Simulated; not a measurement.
Inputs raised by 10 %, one at a time: MOS capacitor with interface traps: C-V stretch-out, conductance peak and subthreshold swing. Computed by a small Python program. Command: `OMP_NUM_THREADS=1 python calculate.py 3027764 3027765 out.jsonl mostraps sens`. One thread of a shared host (Intel(R) Xeon(R) Processor @ 2.30GHz), about 0.01 s of CPU time with the checks.

Energies at the interface are counted from the valence band. psi > 0 means bending towards depletion, so the surface potential is -psi. Boltzmann statistics, full ionisation, no quantum confinement. Traps are neutral when filled up to E_n, with a sharp (zero-temperature) occupation.

Inputs (values chosen for the exercise, modelled on germanium, with an insulator like SiO2):
```
quantity                              value         unit
gap E_g                               0.668           eV
electron mass m_e                      0.22          m_0
valleys M_c                               4            -
hole mass m_h                         0.331          m_0
dielectric constant eps_s              16.8            -
doping N                            8.3e+15        cm^-3
insulator constant eps_ox              3.77            -
insulator thickness t_ox                2.2           nm
work-function difference phi_ms       -0.97            V
fixed charge N_f                    3.6e+10        cm^-2
trap density D_0                    3.1e+11  cm^-2 eV^-1
neutrality level E_n                  0.318           eV
capture cross-section sigma           5e-17         cm^2
band bending towards depletion psi     0.19            V
temperature T                           200            K
```

Substrate: n-type. Trap spectrum: flat.

Constants: m_0 = 9.1093837015e-31 kg; k_B = 1.380649e-23 J/K; h = 6.62607015e-34 J s; k_B = 8.617333262e-05 eV/K; eps_0 = 8.8541878128e-12 F/m; e = 1.602176634e-19 C.

Method:
- N_c = 2 M_c (2 pi m_e k_B T/h^2)^(3/2) and N_v = 2 (2 pi m_h k_B T/h^2)^(3/2), masses in units of m_0.
- n_i = sqrt(N_c N_v) exp(-E_g/2 k_B T); E_F = E_g - k_B T ln(N_c/N); phi_B = (k_B T/e) ln(N/n_i); L_D = sqrt(eps_s eps_0 k_B T/(e^2 N)); C_ox = eps_ox eps_0/t_ox.
- With u = psi/k_B T and r = (n_i/N)^2: F = sqrt(exp(-u) + u - 1 + r (exp(u) - u - 1)); Q_s = +sign(u) sqrt(2) eps_s eps_0 (k_B T/e) F/L_D; C_s = (eps_s eps_0/(sqrt(2) L_D)) |1 - exp(-u) + r (exp(u) - 1)|/F; at high frequency, below strong inversion, the terms in r are dropped.
- D(E) = D_0.
- E_F at the interface is E_s = E_F - psi; Q_it = -e int from E_n to E_s of D(E) dE; C_it = e D(E_s) (per volt); V_G = phi_ms - psi - (Q_s + Q_it + e N_f)/C_ox.
- C_LF = [1/C_ox + 1/(C_s + C_it)]^-1; C_HF = [1/C_ox + 1/C_s(HF)]^-1; high-low estimate D = [(1/C_LF - 1/C_ox)^-1 - (1/C_HF - 1/C_ox)^-1]/e; stretch-out |dV_G/d psi| = 1 + (C_s + C_it)/C_ox; swing factor at this bending (the subthreshold swing when psi lies between phi_B and 2 phi_B) S = ln(10) (k_B T/e)(1 + (C_s(HF) + C_it)/C_ox).
- v = sqrt(3 k_B T/m) with the majority mass; surface density n_s = N exp(-psi/k_B T); tau = 1/(sigma v n_s); for a continuum of levels G_p/omega = C_it ln(1 + omega^2 tau^2)/(2 omega tau), which peaks at omega tau = 1.98, the frequency 1.98/(2 pi tau); potential fluctuations are left out.

Runs:
```
input moved                                from        to  swing factor S (mV/decade)  C_LF (microF/cm^2)  C_HF (microF/cm^2)  peak of G_p/omega (microF/cm^2)
base run                                      -         -                      42.962             0.11577            0.072067                         0.019985
trap density D_0 (cm^-2 eV^-1)          3.1e+11  3.41e+11                      43.092             0.11999            0.072067                         0.021983
insulator thickness t_ox (nm)               2.2      2.42                      43.290             0.11489            0.071727                         0.019985
insulator constant eps_ox                  3.77     4.147                      42.664             0.11657            0.072380                         0.019985
band bending towards depletion psi (V)     0.19     0.209                      42.862             0.11248            0.068570                         0.019985
temperature T (K)                           200       220                      47.269             0.11609            0.072410                         0.019985
capture cross-section sigma (cm^2)        5e-17   5.5e-17                      42.962             0.11577            0.072067                         0.019985
dielectric constant eps_s                  16.8     18.48                      43.059             0.11891            0.075410                         0.019985
```

Exponents ln(y'/y) / ln(x'/x):
```
input                               swing factor S    C_LF    C_HF  peak of G_p/omega
trap density D_0                             0.032   0.376   0.000                  1
insulator thickness t_ox                     0.080  -0.080  -0.050                  0
insulator constant eps_ox                   -0.073   0.073   0.045                  0
band bending towards depletion psi          -0.025  -0.302  -0.522                  0
temperature T                                1.002   0.029   0.050                  0
capture cross-section sigma                  0.000   0.000   0.000                  0
dielectric constant eps_s                    0.024   0.281   0.476                  0
```

Which inputs matter most for each result?

Among the inputs moved here: swing factor S answers most in size to temperature T (exponent +1.002), next to insulator thickness t_ox (+0.080); its exponent is below 0.0005 for capture cross-section sigma. Its exponent +1.002 in temperature T: the thermal factor k_B T ln 10. C_LF answers most in size to trap density D_0 (exponent +0.376), next to band bending towards depletion psi (-0.302); its exponent is below 0.0005 for capture cross-section sigma. C_HF answers most in size to band bending towards depletion psi (exponent -0.522), next to dielectric constant eps_s (+0.476); its exponent is below 0.0005 for trap density D_0, capture cross-section sigma. Peak of G_p/omega answers most in size to trap density D_0 (exponent +1.000); its exponent is below 0.0005 for insulator thickness t_ox, insulator constant eps_ox, band bending towards depletion psi, temperature T, capture cross-section sigma, dielectric constant eps_s. Its exponent +1.000 in trap density D_0: the peak measures D directly.

Caution (rows band bending towards depletion psi, temperature T): near and beyond midgap the traps also exchange with the minority band, so this majority-carrier time constant and peak do not apply.

Extremes, crossings and ranges named in words are read from the listed rows.
